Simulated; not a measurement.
Scattering rates of a carrier in a spherical band by Fermi's golden rule. Changing the effective mass m. Computed by a small Python program. Command: `OMP_NUM_THREADS=1 python calculate.py 3000717 3000718 out.jsonl scatter sweep`. One thread of a shared host (Intel(R) Xeon(R) Processor @ 2.30GHz), about 0.01 s of CPU time with the checks.

For isotropic or elastic processes the rate listed is the momentum relaxation rate; for polar optical scattering the out-scattering rate W and the momentum rate W (1 - (k'/k) <cos>) differ. Transfer to upper valleys is left out, so total rates above their minima (about 0.3 eV in GaAs) are too low.

Inputs (values chosen for the exercise, modelled on AlN):
```
quantity                               value    unit
static permittivity eps_s                8.5       -
high-frequency permittivity eps_inf      4.6       -
density rho                             3260  kg/m^3
sound velocity v_l                     11100     m/s
acoustic deformation potential D_A        10      eV
optical phonon energy hbar w             110     meV
piezoelectric coupling K               0.094       -
ionised impurity density N_I         5.8e+17  1/cm^3
temperature T                            200       K
carrier energy E                         180     meV
neutral impurity density N_n         4.2e+16  1/cm^3
```

Crystal: polar. Band: parabolic. Impurity formula: Conwell-Weisskopf. Further scattering: neutral impurities.

Constants: k_B = 1.380649e-23 J/K; e = 1.602176634e-19 C; hbar = 1.054571817e-34 J s; m_0 = 9.1093837015e-31 kg; eps_0 = 8.8541878128e-12 F/m; k_B = 8.617333262e-05 eV/K; hbar = 6.582119569e-16 eV s.

Method:
- Parabolic band: E = hbar^2 k^2/(2 m), speed v = hbar k/m, states per spin, volume and energy g(E) = m k/(2 pi^2 hbar^2). Masses are multiplied by m_0 and all formulas are in SI units.
- Acoustic deformation potential (elastic, equipartition, absorption and emission together): 1/tau = 2 pi k_B T D_A^2 g(E)/(hbar rho v_l^2).
- Singly charged impurities, momentum relaxation: 1/tau = N_I e^4 m (1 + 2 alpha E) Phi/(8 pi (eps_s eps_0)^2 hbar^3 k^3), with alpha = 0 for a parabolic band.
- Conwell-Weisskopf: Phi = ln(1 + y^2), y = 4 pi eps_s eps_0 E N_I^(-1/3)/e^2 (largest impact parameter N_I^(-1/3)/2).
- Phonon occupation N_q = 1/(exp(hbar w/(k_B T)) - 1).
- Polar optical, unscreened: W = e^2 w (1/eps_inf - 1/eps_s) m (1 + 2 alpha E') ln|(k + k')/(k - k')| / (4 pi eps_0 hbar^2 k), times N_q for absorption (E' = E + hbar w) and N_q + 1 for emission (E' = E - hbar w > 0), with alpha = 0 for a parabolic band; mean cosine of the angle <cos> = (k^2 + k'^2)/(2 k k') - 1/ln|(k + k')/(k - k')|.
- Momentum rate of a polar process: W (1 - (k'/k) <cos>).
- Piezoelectric (elastic, unscreened, momentum relaxation): 1/tau = e^2 K^2 k_B T m (1 + 2 alpha E)/(2 pi eps_s eps_0 hbar^3 k), with alpha = 0 for a parabolic band.
- Neutral impurities (Erginsoy): 1/tau = 20 N_n a_B hbar/m, a_B = 4 pi eps_s eps_0 hbar^2/(m e^2).
- Rates add: 1/tau_m is the sum, and the mean free path is v tau_m.

One run for each value; columns: (1) effective mass m (m_0); (2) acoustic rate (1/s); (3) ionised-impurity rate (1/s); (4) momentum relaxation time tau_m (fs); (5) mean free path (nm):
```
(1)          (2)         (3)     (4)     (5)
0.11  3.4598e+11  3.1199e+12  17.002  12.899
0.15  5.5093e+11  2.6717e+12  15.248   9.907
0.20  8.4821e+11  2.3138e+12  13.510   7.602
0.27  1.3305e+12  1.9914e+12  11.768   5.699
0.38  2.2214e+12  1.6786e+12   9.964   4.067
0.51  3.4539e+12  1.4490e+12   8.586   3.025
0.70  5.5540e+12  1.2368e+12   7.278   2.189
0.96  8.9200e+12  1.0561e+12   6.140   1.577
```

Describe and explain the trends.

Over the rows, acoustic rate (1/s) rises from 3.46e11 to 8.92e12 (exponent d ln y / d ln x about 1.5 throughout); ionised-impurity rate (1/s) falls from 3.12e12 to 1.06e12 (exponent d ln y / d ln x about -0.50 throughout); momentum relaxation time tau_m (fs) falls from 17.0 to 6.14 (exponent d ln y / d ln x -0.35 between the first rows and -0.54 between the last). The exponent of acoustic rate stays at 1.5: g(E) scales as m^(3/2). The exponent of ionised-impurity rate stays at -0.50: the Rutherford prefactor scales as m^(-1/2).

Caution (all rows): Erginsoy's formula holds for k a_B below about 0.5 and for dopants that stay neutral, which means low temperature; elsewhere it is only a rough constant rate. Caution (rows 0.150, 0.200, 0.270, 0.380, 0.510, 0.700, 0.960): the largest acoustic phonon energy 2 hbar v_l k is not small against k_B T, so equipartition is a rough assumption. Caution (rows 0.700, 0.960): hbar/tau is more than half the carrier energy, so the golden rule and a sharp energy lose their meaning.

Extremes, crossings and ranges named in words are read from the listed rows.
